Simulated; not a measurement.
Single-band model of a thermoelectric material. From Seebeck coefficient |S| back to density-of-states mass m. Computed by a small Python program. Command: `OMP_NUM_THREADS=1 python calculate.py 3027394 3027395 out.jsonl thermo inv`. One thread of a shared host (Intel(R) Xeon(R) Processor @ 2.30GHz), about 0.03 s of CPU time with the checks.

One spherical band, one scattering law, no minority carriers and no phonon drag. In a real material minority carriers limit |S| to about E_g/(2 e T), so larger values are formal. eta = E_F/(k_B T) is counted from the band edge; f = 1/(1 + exp(x - eta)).

Inputs (values chosen for the exercise, modelled on n-type PbSe): mobility parameter mu_300 = 1300 cm^2/(V s); temperature exponent p = 1.5; lattice thermal conductivity kappa_L = 1.1 W/(m K); carrier density n = 3.3e+17 1/cm^3; temperature T = 640 K.

Band: parabolic. Scattering: acoustic phonons, r = -0.5.

Constants: m_0 = 9.1093837015e-31 kg; k_B = 1.380649e-23 J/K; hbar = 1.054571817e-34 J s; k_B = 8.617333262e-05 eV/K; e = 1.602176634e-19 C.

Method:
- With x = E/(k_B T), a = alpha k_B T (0 for a parabolic band), G = x (1 + a x), D = 1 + 2 a x and <y> = int y f (1 - f) dx, f = 1/(1 + exp(x - eta)): tau = tau_0 G^r/D; transport function s = G^(3/2 + r)/D^2; n = N_0 <G^(3/2)> with N_0 = (2 m k_B T)^(3/2)/(3 pi^2 hbar^3).
- Integrals over x = E/(k_B T) use 160 Gauss-Legendre points in u = sqrt(x) from 0 to sqrt(max(eta, 0) + 32).
- Solve for eta.
- sigma = e mu_0 N_0 <s> with mu_0 = e tau_0/m = mu_300 (T/300 K)^(-p); |S| = (k_B/e)(<x s>/<s> - eta); Lorenz number L = (k_B/e)^2 (<x^2 s>/<s> - (<x s>/<s>)^2); kappa_e = L sigma T; zT = S^2 sigma T/(kappa_L + kappa_e).
- Hall factor r_H = <G^(3/2)> <G^(3/2 + 2r)/D^4>/<s>^2; drift mobility sigma/(n e) with n = N_0 <G^(3/2)>; power factor S^2 sigma.

Question. A run gave the result below. Find the density-of-states mass m, known to lie between 0.23 and 0.39 m_0.

Seebeck coefficient |S| = 467.3071 microvolt/K

Answer.

Each step takes the trial c = (a f_b - b f_a)/(f_b - f_a), f being the result less the target and a, b, c the logarithms of the listed values; c replaces end b, the old b replaces a if the sign of f changed, and otherwise f_a is halved.

Scan of the range:
```
density-of-states mass m (m_0)  Seebeck coefficient |S| (microvolt/K)
0.230                                                         454.038
0.251                                                         465.273
0.274                                                         476.554
0.299                                                         487.795
0.327                                                         499.325
0.357                                                         510.636
0.390                                                         522.033
```

False position (Illinois rule, in the logarithm of the input) inside the bracket:
```
step  end a     end b     trial  Seebeck coefficient |S| (microvolt/K)
1     0.251  0.274000  0.254999                                467.307
2     0.274  0.254999  0.255000                                467.307
```

Seebeck coefficient |S| rises at every point of a 13-point scan of the range (every second point is shown), so one value fits; it is bracketed by 0.251 and 0.274. Answer: density-of-states mass m = 0.2550 m_0.
